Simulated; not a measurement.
Ellingham lines: oxide stability, oxygen pressures, gas ratios and reactions at interfaces: one step, computed by a small program.

dG = dH - T dS with constant dH and dS, pure solids at unit activity unless said otherwise, pressures in bar. The gas reaction is 2 CO + O2 -> 2 CO2. Melting, changes of phase, lower oxides and carbides, which would bend or add lines, are left out.

Problem. The gas buffer. log10 p(O2) of the gas = dG_gas/(R T ln 10) - 2 log10(ratio); an oxide is in equilibrium with the ratio log10 r* = (dG_gas - dG_oxide)/(2 R T ln 10).

Inputs (values chosen for the exercise, modelled on Cu2O (oxide 1) and SiO2 (oxide 2)):
```
quantity,value,unit
dH of the gas reaction,-565,kJ/mol O2
dS of the gas reaction,-174,J/(mol K)
temperature T,1025,K
"gas ratio supplied, reducing over oxidising",2100,-
dH of 2 C + O2 -> 2 CO,-223,kJ/mol O2
dS of 2 C + O2 -> 2 CO,175,J/(mol K)
```

Reactions per mole of O2: 4 Cu + O2 -> oxide 1; Si + O2 -> oxide 2. Gas buffer: CO/CO2.

dG of oxide 1 = -185.575 kJ/mol O2

dG of oxide 2 = -719.7 kJ/mol O2

Constants: R = 8.314462618 J/(mol K).

Give: dG of the gas reaction; log10 p(O2) of the gas; log10 r* of oxide 1; log10 r* of oxide 2.

Solution.

dG of the gas reaction = -386.65 kJ/mol O2

log10 p(O2) of the gas = -26.35

log10 r* of oxide 1 = -5.123

log10 r* of oxide 2 = 8.486

Caution: at 1 bar of CO this gas lies below the carbon line and would drop soot, so the ratio cannot be held.
